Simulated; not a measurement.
Comparisons within one model: k.p theory built from an empirical-pseudopotential calculation at Gamma. A value that a table varies takes the place of the one given here.

Empirical pseudopotential on the fcc lattice, atoms at +/- tau, tau = a (1,1,1)/8, no spin-orbit coupling. H(G,G') = c (2 pi/a)^2 |k + G|^2 delta + VS(q) cos(q.tau) + i VA(q) sin(q.tau), q = G - G', c = hbar^2/2m0; k and G in units of 2 pi/a; VS at |q|^2 = 3, 8, 11 and VA at 3, 4, 11, in rydberg, zero elsewhere. The basis is fixed: all 65 G with |G|^2 up to Gcut. Energies are counted from the fourth level at Gamma.

k.p in the lowest n states at Gamma: H_nm = (E_n + c k^2) delta + 2 c k.<n|G|m>, k in 1/angstrom; with all states of the basis it is exact.

Empirical pseudopotential on the fcc lattice, atoms at +/- tau, tau = a (1,1,1)/8, no spin-orbit coupling. H(G,G') = c (2 pi/a)^2 |k + G|^2 delta + VS(q) cos(q.tau) + i VA(q) sin(q.tau), q = G - G', c = hbar^2/2m0; k and G in units of 2 pi/a; VS at |q|^2 = 3, 8, 11 and VA at 3, 4, 11, in rydberg, zero elsewhere. The basis holds all G with |G|^2 up to a cut-off. Energies are counted from the fourth level at Gamma.

For a multiplet A of d_A states, W(B) = (4 c/(3 d_A)) sum over n in A, m in B and i = x, y, z of |<n|G_i|m>|^2 (G in 1/angstrom, <n|G_i|m> = sum_G c_n(G)* G_i c_m(G)); the mean inverse mass of A is 1 + sum_B W(B)/(E_A - E_B). Multiplets with W = 0 are left out.

Valence parameters: D(u) = c + 4 c^2 sum_m <n|u.G|m><m|u.G|n'>/(0 - E_m) on the valence triplet, in units of c, has eigenvalues L, M, M along [100] and (L + 2M + 2N)/3, (L + 2M - N)/3 twice along [111]; g1 = -(L + 2M)/3, g2 = -(L - M)/6, g3 = -N/6.

Constants: hbar^2/2m0 = 3.80998211 eV angstrom^2; Ry = 13.60569312 eV.

Inputs chosen for the exercise (near those of InP; not measured data): a = 5.868 angstrom (lattice constant); VS = (-0.235, 0.01, 0.061) Ry (symmetric form factors); VA = (0.068, 0.05, 0.011) Ry (antisymmetric form factors); Gcut = 16 (2 pi/a)^2 (largest |G|^2 of the fixed basis); VS3 = -0.235 Ry; VS8 = 0.01 Ry; VS11 = 0.061 Ry; VA3 = 0.068 Ry; VA4 = 0.05 Ry; VA11 = 0.011 Ry.

## How many bands a k.p model needs: band 4 from Gamma to K

Band 4 (counted from below) at k = f (0.75, 0.75, 0) 2 pi/a; n ends on whole multiplets.

Energies (eV):
```
f      n = 8  n = 15  n = 27  n = 65 (exact)
0.000  0.000   0.000   0.000           0.000
0.125  0.077  -0.019  -0.022          -0.022
0.250  0.307  -0.084  -0.094          -0.095
0.375  0.691  -0.210  -0.230          -0.233
0.500  1.229  -0.405  -0.437          -0.446
0.625  1.920  -0.657  -0.699          -0.720
0.750  2.764  -0.932  -0.983          -1.024
0.875  3.762  -1.190  -1.248          -1.318
1.000  4.914  -1.394  -1.459          -1.569
```

How do the results move?

With n = 8 the band stays within 0.05 eV of the exact one at Gamma only (error at K: +6.483 eV). With n = 15 the band stays within 0.05 eV of the exact one up to f = 0.500 (error at K: +0.175 eV). With n = 27 the band stays within 0.05 eV of the exact one up to f = 0.750 (error at K: +0.111 eV). A smaller basis can only raise a level.

## Convergence with the plane-wave basis

E_s is the lowest empty singlet, Ep its W to the valence triplet, m its mass.

Results:
```
cut-off  plane waves  E_s (eV)  Ep (eV)  m (m0)    g1    g2    g3
8                 27     1.514    16.36  0.0851  4.93  1.51  2.13
11                51     1.539    16.72  0.0847  4.92  1.60  2.08
12                59     1.581    16.73  0.0868  4.90  1.53  2.05
16                65     1.579    16.75  0.0866  4.92  1.54  2.06
19                89     1.579    16.75  0.0866  4.92  1.54  2.06
20               113     1.585    16.74  0.0870  4.91  1.53  2.05
24               137     1.587    16.74  0.0870  4.90  1.52  2.05
```

What does this show, and why?

Against the last row, E_s errs most, by -0.072 eV, at cut-off 8, and by -0.002 eV in the last row but one. Ep varies by 2.3 % over the table and m by 2.7 %: the mass, near E_s/Ep, inherits the errors of both. Local form factors fix the converged values only roughly. The gap is a difference of two levels, so it need not converge steadily, and here it does not.

## What each form factor does (empirical-pseudopotential levels)

Lowest empty singlet and triplet at Gamma and the valence width there (fixed basis); lowest empty level at X = (1,0,0) and L = (1/2,1/2,1/2) from the valence top, these levels and that top with all |k + G|^2 up to 21. Singlet and triplet count orbital degeneracy. VS3 is VS at |q|^2 = 3, and so on. The row for a keeps the form factors fixed, so it is no model of a real expansion, which changes them too. Each row changes one parameter from the base and keeps the others.

Results:
```
case                singlet (eV)  triplet (eV)  X (eV)  L (eV)  width (eV)
base                       1.579         4.578   2.347   2.054      11.256
a = 5.927 angstrom         1.621         4.600   2.471   2.135      11.015
VS3 = -0.245 Ry            1.560         4.711   2.594   2.161      11.254
VS8 = 0 Ry                 1.142         4.669   2.326   1.861      11.416
VS11 = 0.051 Ry            1.080         4.421   2.099   1.721      11.468
VA3 = 0.058 Ry             1.482         4.463   2.151   1.961      11.221
VA4 = 0.04 Ry              1.550         4.404   2.342   1.896      11.217
VA11 = 0.001 Ry            1.796         4.577   2.469   2.118      11.172
```

How do the results move?

The largest shifts from the base row, up to three for each result and ties (the steps differ in size, so this ranks the rows, not the parameters). singlet (eV): VS11 -0.499, VS8 -0.437, VA11 +0.217. triplet (eV): VA4 -0.174, VS11 -0.157, VS3 +0.133. X (eV): VS11 -0.248, VS3 +0.247, VA3 -0.197. L (eV): VS11 -0.333, VS8 -0.193, VA4 -0.158. width (eV): a -0.241, VS11 +0.211, VS8 +0.160.

A small program; command `OMP_NUM_THREADS=1 python calculate.py 1080581 1080582 out.jsonl`; about 0.3 s on one thread of a shared Intel(R) Xeon(R) Processor @ 2.30GHz.
